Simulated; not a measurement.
Sheet resistance and Hall data of a diffused or implanted layer. Changing the length scale l. Computed by a small Python program. Command: `OMP_NUM_THREADS=1 python calculate.py 3012497 3012498 out.jsonl layer sweep`. One thread of a shared host (Intel(R) Xeon(R) Processor @ 2.30GHz), about 0.01 s of CPU time with the checks.

Carriers are taken equal to the net active doping down to the junction (full ionisation, which deep dopants in wide-gap hosts do not reach; no spill-over, no depletion), and the Hall factor is 1.

Inputs (values chosen for the exercise, modelled on silicon in GaN): mu_min = 56.6 cm^2/(V s); mu_max = 985 cm^2/(V s); N_ref = 2e+17 1/cm^3; exponent alpha = 0.99; peak concentration N_0 = 5.7e+17 1/cm^3; background doping N_B (opposite type) = 1.9e+16 1/cm^3.

Profile: Gaussian at the surface. Activation: complete.

Constants: e = 1.602176634e-19 C.

Method:
- N(x) = N_0 exp(-x^2/l^2), dose N_0 l sqrt(pi)/2, junction x_j = l sqrt(ln(N_0/N_B)).
- Mobility mu = mu_min + (mu_max - mu_min)/(1 + (N_t/N_ref)^alpha), N_t = active doping + N_B; carriers n = active doping - N_B, all dopants active.
- Integrals from x_0 (0 unless stated) to x_j by the midpoint rule on 400 even intervals: 1/R_s = e int n mu dx; sheet density n_s = int n dx; Hall sheet density (int n mu dx)^2/int n mu^2 dx; Hall mobility int n mu^2 dx/int n mu dx.
- Mean conductivity 1/(R_s x_j); mean mobility 1/(e n_s R_s).

One run for each value:
```
length scale l (nm)  sheet resistance R_s (ohm)  junction depth x_j (nm)  mean conductivity 1/(R_s x_j) (S/cm)
4.2                                       85702                     7.75                                15.064
7.7                                       46747                    14.20                                15.064
14.0                                      25711                    25.82                                15.064
25.0                                      14398                    46.11                                15.064
46.0                                       7825                    84.83                                15.064
83.0                                       4337                   153.07                                15.064
150.0                                      2400                   276.64                                15.064
270.0                                      1333                   497.94                                15.064
```

Over the rows, sheet resistance R_s (ohm) falls from 85700 to 1330 (exponent d ln y / d ln x about -1.00 throughout); junction depth x_j (nm) rises from 7.75 to 498 (exponent d ln y / d ln x about 1.0 throughout); mean conductivity 1/(R_s x_j) (S/cm) does not change. The exponent of sheet resistance R_s stays at -1: the profile only stretches. The exponent of junction depth x_j stays at 1: the profile only stretches. The exponent of mean conductivity 1/(R_s x_j) stays at 0: Irvin's observation: 1/(R_s x_j) depends on the concentrations and the shape alone.

Caution (rows 4.20, 7.70, 14.0, 25.0, 46.0, 83.0): the layer is not thick against surface and junction depletion widths, which remove carriers that this model counts.
